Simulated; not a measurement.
Worked calculation: Schottky barriers and band offsets from neutrality levels. Values are carried at full precision from step to step, so a last printed digit may differ when a step is redone from the rounded ones.

Pinning factor S = 1/(1 + 0.1 (eps - 1)^2); depth of the neutrality level below vacuum PhiN = chi + Eg - EN. Barrier for electrons phi_n = S (WM - PhiN) + (PhiN - chi), for holes phi_p = Eg - phi_n; effective work function PhiN + S (WM - PhiN).

Constants: e^2/(4 pi eps0) = 14.39964547 eV angstrom.

Values chosen for the exercise:
```
symbol  value  unit      meaning
Eg1     3.27   eV        gap of material 1, near SiC
chi1    3.25   eV        its electron affinity
eps1    6.43             its optical dielectric constant
EN1     1.67   eV        its neutrality level above the valence top
WM      4.57   eV        work function of a metal
Eg2     5.31   eV        gap of material 2, near Si3N4
chi2    2.09   eV        its electron affinity
eps2    3.95             its optical dielectric constant
EN2     2.63   eV        its neutrality level above the valence top
dl      2.5    angstrom  width of the interface dipole layer
ei      1                its dielectric constant
```

## Barrier of a metal contact

Compare with the Schottky-Mott value WM - chi (S = 1) and full pinning (S = 0).

S = 0.2533
PhiN = 4.850 eV
phi_n = 1.529 eV
phi_p = 1.741 eV
phi_n for S = 1 and S = 0 (eV): [1.320, 1.600]

The barrier lies 25 % of the way from the pinned to the Schottky-Mott value.

## Band offsets of two materials

Offset of the conduction edges, dEc = Ec(2) - Ec(1) = (chi1 - PhiN1) - (chi2 - PhiN2) + S (PhiN1 - PhiN2), PhiN = chi + Eg - EN, S = 1/(1 + 0.1 (eps - 1)^2) of the material with the wider gap; dEv = Ev(1) - Ev(2) = Eg2 - Eg1 - dEc.

Compare with the affinity rule (S = 1) and aligned neutrality levels (S = 0).

PhiN1, PhiN2 (eV): [4.850, 4.770]

S = 0.5347
dEc = 1.123 eV
dEv = 0.917 eV
dEc for S = 1 and S = 0 (eV): [1.160, 1.080]

As a gate insulator on material 1, material 2 should offer 1 eV at each edge; it fails at the valence edge (smaller barrier 0.92 eV, for holes).

## The density of gap states that S implies

S and PhiN are those of material 1, from the metal contact. In the picture of a dipole layer, S = 1/(1 + 4 pi (e^2/4 pi eps0) D dl/ei) with D states per area and energy. The charge in the gap states is D (WM - PhiN) S electrons missing per area, and the dipole step is (1 - S)(WM - PhiN). 1 angstrom^-2 = 1e16 cm^-2.

D = 6.518e+13 1/(cm^2 eV)
electrons missing from the gap states (negative: in excess) = -4.62e+12 cm^-2
dipole step = -0.209 eV

A surface holds about 1e15 atoms per cm^2, so 0.5 % of an electron per atom makes this step.

## Checks

- Offset for S = 1 against the difference of the affinities (eV): both 1.160.

A small program: `OMP_NUM_THREADS=1 python calculate.py 1850568 1850569 out.jsonl`; about 0.01 s, one thread, shared Intel(R) Xeon(R) Processor @ 2.30GHz.
